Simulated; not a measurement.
Inside a calculation. Model: diffusion-limited precipitation (Ham) of oxygen in silicon, with curvature and internal gettering. Computed by a small Python program that keeps every step. Command: `OMP_NUM_THREADS=1 python calculate.py 3020529 3020530 out.jsonl oxyprecip walk`. One thread of a shared host (Intel(R) Xeon(R) Processor @ 2.30GHz), about 0.03 s of CPU time with the checks. Intermediate numbers are printed to about 6 digits and carried at full precision; extremes and crossings named in words are read from the listed rows.

N equal spheres grow from a supersaturated solution; each draws the steady flux of an isolated sphere, and the matrix concentration C falls as they grow.

Inputs (values chosen for the exercise, modelled on interstitial oxygen and iron in Czochralski silicon):
```
quantity                                 value    unit
oxygen concentration C0                9.3e+17  1/cm^3
solubility prefactor                   1.1e+23  1/cm^3
solubility energy                         1.51      eV
diffusion prefactor                       0.14  cm^2/s
diffusion energy                          2.51      eV
oxygen density in the precipitate C_p  4.6e+22  1/cm^3
interface energy gamma                    0.39   J/m^2
precipitate density N                    4e+08  1/cm^3
starting radius r0                         1.7      nm
temperature T                             1050       C
time t                                     9.2       h
metal diffusion prefactor              0.00096  cm^2/s
metal diffusion energy                    0.66      eV
gettering temperature T_g                  600       C
```

Constants: k_B = 8.617333262e-05 eV/K; k_B = 1.380649e-23 J/K.

## Solubility, diffusivity and critical radius

C* and D are prefactor x exp(-energy/(k_B T)); S = C0/C*; capillary length l = 2 gamma/(C_p k_B T); critical radius r_c = l/ln S (strain ignored). Temperatures in kelvin are T(C) + 273.15.

solubility C* = 1.94947e+17 1/cm^3

diffusivity D = 3.85237e-11 cm^2/s

supersaturation S = 4.77052

capillary length l = 0.928206 nm

critical radius r_c = 0.594069 nm

r0 is 2.86 times r_c, so the particles grow.

## Ham scales

Final radius without curvature: r_f = (r0^3 + 3 (C0 - C*)/(4 pi N C_p))^(1/3); time constant tau = 1/(4 pi N D r_f). Early law: r^2 = r0^2 + 2 D t (C0 - C*)/C_p.

final radius r_f = 212.066 nm

time constant tau = 67.6439 h

radius from the early law = 63.8790 nm

## Growth for the time t

dr/dt = D (C - C* exp(l/r))/(C_p r), C = C0 - (4 pi/3) N C_p (r^3 - r0^3), integrated adaptively (tolerance 1e-10); oxygen precipitated = C0 - C, its share of the excess = (C0 - C)/(C0 - C*).

radius r = 63.2856 nm

oxygen precipitated = 1.95350e+16 1/cm^3

share of the excess precipitated = 0.0265763

t/tau = 0.136: depletion is not yet felt.

## Full kinetics against the limiting laws

Share precipitated = (4 pi/3) N C_p (r^3 - r0^3)/(C0 - C*). Early law as above; Avrami form 1 - exp(-(2t/(3 tau))^(3/2)), which has the early slope for r0 = 0; late law 1 - share proportional to exp(-t/tau). Early-law shares above 1 are formal, as that law ignores depletion.

Course of precipitation:
```
t/tau    t (h)   r (nm)  share, full  share, early law  share, Avrami
0.03     2.029   29.772  2.76643e-03       2.84155e-03    2.82443e-03
0.10     6.764   54.345  1.68291e-02       1.72376e-02    1.70660e-02
0.20    13.529   76.465  4.68789e-02       4.87211e-02    4.75203e-02
0.40    27.058  106.383  1.26242e-01       1.37755e-01    1.28645e-01
0.70    47.351  136.171  2.64751e-01       3.18859e-01    2.72975e-01
1.00    67.644  156.570  4.02448e-01       5.44409e-01    4.19770e-01
1.50   101.466  178.660  5.97961e-01       1.00010e+00    6.32121e-01
2.00   135.288  191.823  7.40101e-01       1.53971e+00    7.85533e-01
3.00   202.932  204.571  8.97679e-01       2.82856e+00    9.40894e-01
4.00   270.576  209.255  9.60761e-01       4.35480e+00    9.87153e-01
```

The share grows as t^1.48 between the second and third rows (3/2 for negligible r0). The early law is within 10 % in 4 of the 10 rows. Between the last rows 1 - share decays at a rate 0.96/tau (1/tau in the late limit without curvature). The Avrami form gives 0.632 against 0.598 at 1.5 tau and 0.987 against 0.961 at 4 tau; its exponent keeps growing as t^(3/2), and it leaves out the curvature that keeps some oxygen in solution.

## Gettering of a fast metal

The precipitates act as perfect sinks: tau_g = 1/(4 pi N r D_m) with r after the time t, D_m = prefactor x exp(-energy/(k_B T_g)); mean spacing N^(-1/3).

metal diffusivity D_m = 1.48862e-07 cm^2/s

gettering time tau_g = 211.174 s

mean spacing = 13.5721 um

Caution: one size class, no nucleation, no strain and no self-interstitials: real distributions coarsen, and the sinks work only while the metal is supersaturated.

Checks made by the program: integration without curvature against Ham's closed form (relative difference 2e-10).
